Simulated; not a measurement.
# From one set of inputs to another, one input at a time

Model: MOS capacitor with interface traps: C-V stretch-out, conductance peak and subthreshold swing. Computed by a small Python program. Command: `OMP_NUM_THREADS=1 python calculate.py 3006127 3006128 out.jsonl mostraps ladder`. One thread of a shared host (Intel(R) Xeon(R) Processor @ 2.30GHz), about 0.01 s of CPU time with the checks.

Energies at the interface are counted from the valence band. psi > 0 means bending towards depletion, so the surface potential is -psi. Boltzmann statistics, full ionisation, no quantum confinement. Traps are neutral when filled up to E_n, with a sharp (zero-temperature) occupation.

The inputs printed are set A. Set A is modelled on GaN, with an insulator like SiO2; the values taken over come from a set modelled on beta-Ga2O3, with an insulator like SiO2. Inputs not listed in the table keep their values of set A, so the rows need not describe a real material.

Inputs (values chosen for the exercise, modelled on GaN, with an insulator like SiO2):

| quantity | value | unit |
|---|---|---|
| gap E_g | 3.39 | eV |
| electron mass m_e | 0.207 | m_0 |
| valleys M_c | 1 | - |
| hole mass m_h | 1.43 | m_0 |
| dielectric constant eps_s | 9.53 | - |
| doping N | 1.9e+16 | cm^-3 |
| insulator constant eps_ox | 3.98 | - |
| insulator thickness t_ox | 2.7 | nm |
| work-function difference phi_ms | -0.64 | V |
| fixed charge N_f | -1.3e+12 | cm^-2 |
| trap density D_0 | 1.2e+11 | cm^-2 eV^-1 |
| neutrality level E_n | 2 | eV |
| capture cross-section sigma | 2e-17 | cm^2 |
| band bending towards depletion psi | 0.21 | V |
| temperature T | 200 | K |
| peak density D_1 | 3.1e+11 | cm^-2 eV^-1 |
| peak width w | 0.075 | eV |
| peak position E_p | 0.913 | eV |

Substrate: n-type. Trap spectrum: flat plus a Gaussian peak.

Constants: m_0 = 9.1093837015e-31 kg; k_B = 1.380649e-23 J/K; h = 6.62607015e-34 J s; k_B = 8.617333262e-05 eV/K; eps_0 = 8.8541878128e-12 F/m; e = 1.602176634e-19 C.

Method:
- N_c = 2 M_c (2 pi m_e k_B T/h^2)^(3/2) and N_v = 2 (2 pi m_h k_B T/h^2)^(3/2), masses in units of m_0.
- n_i = sqrt(N_c N_v) exp(-E_g/2 k_B T); E_F = E_g - k_B T ln(N_c/N); phi_B = (k_B T/e) ln(N/n_i); L_D = sqrt(eps_s eps_0 k_B T/(e^2 N)); C_ox = eps_ox eps_0/t_ox.
- With u = psi/k_B T and r = (n_i/N)^2: F = sqrt(exp(-u) + u - 1 + r (exp(u) - u - 1)); Q_s = +sign(u) sqrt(2) eps_s eps_0 (k_B T/e) F/L_D; C_s = (eps_s eps_0/(sqrt(2) L_D)) |1 - exp(-u) + r (exp(u) - 1)|/F; at high frequency, below strong inversion, the terms in r are dropped.
- D(E) = D_0 + D_1 exp(-(E - E_p)^2/2 w^2).
- E_F at the interface is E_s = E_F - psi; Q_it = -e int from E_n to E_s of D(E) dE; C_it = e D(E_s) (per volt); V_G = phi_ms - psi - (Q_s + Q_it + e N_f)/C_ox.
- C_LF = [1/C_ox + 1/(C_s + C_it)]^-1; C_HF = [1/C_ox + 1/C_s(HF)]^-1; high-low estimate D = [(1/C_LF - 1/C_ox)^-1 - (1/C_HF - 1/C_ox)^-1]/e; stretch-out |dV_G/d psi| = 1 + (C_s + C_it)/C_ox; swing factor at this bending (the subthreshold swing when psi lies between phi_B and 2 phi_B) S = ln(10) (k_B T/e)(1 + (C_s(HF) + C_it)/C_ox).
- v = sqrt(3 k_B T/m) with the majority mass; surface density n_s = N exp(-psi/k_B T); tau = 1/(sigma v n_s); for a continuum of levels G_p/omega = C_it ln(1 + omega^2 tau^2)/(2 omega tau), which peaks at omega tau = 1.98, the frequency 1.98/(2 pi tau); potential fluctuations are left out.

Each row keeps all changes above it:

| input moved | from | to | swing factor S (mV/decade) | C_LF (microF/cm^2) | peak frequency (Hz) |
|---|---|---|---|---|---|
| set A | - | - | 42.75 | 0.09362 | 1.282e+01 |
| doping N (cm^-3) | 1.9e+16 | 4.3e+15 | 41.45 | 0.05558 | 2.901e+00 |
| temperature T (K) | 200 | 350 | 72.61 | 0.05680 | 7.113e+02 |
| capture cross-section sigma (cm^2) | 2e-17 | 2e-15 | 72.61 | 0.05680 | 7.113e+04 |
| peak density D_1 (cm^-2 eV^-1) | 3.1e+11 | 2.3e+13 | 72.61 | 0.05680 | 7.113e+04 |
| dielectric constant eps_s | 9.53 | 10.6 | 72.72 | 0.05881 | 7.113e+04 |
| fixed charge N_f (cm^-2) | -1.3e+12 | 4.1e+10 | 72.72 | 0.05881 | 7.113e+04 |
| insulator constant eps_ox | 3.98 | 3.82 | 72.86 | 0.05870 | 7.113e+04 |

Swing factor S goes from 42.8 to 72.9, a factor 1.70 in all. The largest single move comes from temperature T (a factor 1.75). C_LF goes from 0.0936 to 0.0587, a factor 0.627 in all. The largest single move comes from doping N (a factor 0.594). Peak frequency goes from 12.8 to 71100, a factor 5550 in all. The largest single move comes from temperature T (a factor 245), and doping N works against it (a factor 0.226). The single moves hold for this order of the switches; the total does not depend on the order.

Caution (all rows): traps deeper than about 24 k_B T and minority carriers reach equilibrium slowly or not at all, so the charges here are limits for very slow sweeps.

Extremes, crossings and ranges named in words are read from the listed rows.
